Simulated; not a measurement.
Inside a calculation. Model: photoconductance decay in a wafer: bulk and surface recombination modes, and iron detection by pair splitting. Computed by a small Python program that keeps every step. Command: `OMP_NUM_THREADS=1 python calculate.py 3113040 3113041 out.jsonl pcd walk`. One thread of a shared host (Intel(R) Xeon(R) Processor @ 2.30GHz), about 0.01 s of CPU time with the checks. Intermediate numbers are printed to about 5 digits and carried at full precision; extremes and crossings named in words are read from the listed rows.

Both faces of the wafer have the same S; injection is low and all coefficients are constant. x runs from -W/2 to W/2.

Inputs (values chosen for the exercise, modelled on p-type silicon):
```
quantity                                   value         unit
thickness W                                  300   micrometre
diffusivity D                               29.1       cm^2/s
bulk lifetime tau_b without iron             5.1  microsecond
surface recombination velocity S             100         cm/s
absorption coefficient alpha                  42         1/cm
iron density [Fe]                        4.1e+11       1/cm^3
electron cross section of Fe_i           6.3e-15         cm^2
effective electron cross section of FeB  8.3e-16         cm^2
thermal velocity v_th                    1.1e+07         cm/s
boron density N_A                        2.9e+15       1/cm^3
storage temperature T                        293            K
```

Constants: k_B = 8.617333262e-05 eV/K.

## Newton steps for the first mode

h = S W/(2 D). Solve f(b) = b sin b - h cos b = 0 from b = (pi/2) sqrt(h/(h + pi^2/4)), with f'(b) = (1 + h) sin b + b cos b; four steps.

h = 0.051546

Steps:
```
step        b  residual f(b)
0     0.22470    -1.8278e-04
1     0.22511     1.5847e-07
2     0.22511              0
3     0.22511              0
4     0.22511              0
```

## Decay rates of the even modes

Even modes cos(a x) obey b tan b = S W/(2 D) with b = a W/2, odd modes sin(a x) obey -b cot b = S W/(2 D); each decays at the rate 1/tau_b + D a^2.

The first four even modes: b, surface rate and decay time:
```
n     b_n  surface rate D a^2 (1/s)  decay time (microsecond)
0  0.2251                6.5537e+03                    4.9351
1  3.1579                1.2898e+06                    0.6730
2  6.2914                5.1192e+06                    0.1881
3  9.4302                1.1502e+07                    0.0855
```

## Effective lifetime

tau_eff is the decay time of the first mode. The surface time is 1/(D a^2) of that mode; shortcuts for it are W/(2 S), W^2/(pi^2 D) and their sum, whose error is sum/surface time - 1.

tau_eff = 4.9351 microsecond

surface time = 152.59 microsecond

W/(2 S) = 150 microsecond

W^2/(pi^2 D) = 3.1336 microsecond

error of the sum = 0.35886 %

tau_eff/tau_b = 0.96766

The surfaces are slow against diffusion, so W/(2 S) is the larger part. tau_eff is within 3.2 % of tau_b.

## Weights of the modes

Light from one face makes n(x, 0) proportional to exp(-alpha (x + W/2)). Only even modes carry the thickness average: weight c_n = [sin b/b] int n cos(a x) dx / (int cos^2(a x) dx x mean n), with int exp(-alpha (x + W/2)) cos(a x) dx = [alpha cos b (1 - E) + a sin b (1 + E)]/(alpha^2 + a^2), E = exp(-alpha W), and int cos^2 = W/2 + sin(2 b)/(2 a).

weights c_0 to c_5: 0.99951  0.00045  0.00003  0.00001  0.00000  0.00000

## The decay curve

Mean density = sum_n c_n exp(-t/tau_n) over 60 modes; the local decay time is -1/(d ln n/dt).

Decay:
```
t / (W^2/(pi^2 D))  t (microsecond)  mean density/start  local decay time (microsecond)
0.02                         0.0627             0.98733                          4.9182
0.05                         0.1567             0.96865                          4.9216
0.10                         0.3134             0.93831                          4.9248
0.20                         0.6267             0.88048                          4.9286
0.50                         1.5668             0.72766                          4.9332
1.00                         3.1336             0.52969                          4.9348
2.00                         6.2673             0.28071                          4.9350
```

The local decay time goes from 4.92 to 4.94 microsecond against tau_eff = 4.94. Higher modes matter little here.

## Iron from pair splitting

Low-injection rates add: 1/tau = 1/tau_eff + v_th sigma [Fe], with sigma of FeB before and of Fe_i after the pairs are split; [Fe] = C (1/tau_after - 1/tau_before), C = 1/(v_th (sigma_i - sigma_FeB)); a 1 % change needs about [Fe] = 0.01 C/tau_eff. The value for FeB is an effective one that includes re-emission from its level.

lifetime with pairs = 4.8455 microsecond

lifetime after splitting = 4.3282 microsecond

factor C = 1.6620e+13 microsecond/cm^3

drop of the lifetime = 10.677 %

[Fe] for a 1 % change at this tau_eff = 3.3677e+10 1/cm^3

The other recombination paths cancel in the difference of rates, but they set how large the change is: 11 % is easy to see.

## Pairs form again

Association time tau_a = 5.7e5 (T/N_A) exp(0.66 eV/(k_B T)) s with T in K and N_A in 1/cm^3 (an empirical form); the unpaired share is exp(-t/tau_a).

tau_a = 216.07 min

time until 5 % have paired = 664.98 s

time until 99 % have paired = 16.584 h

Checks made by the program: Newton steps against bracketing (relative difference below 1e-10); sum of 400 weights (relative difference below 1e-10).
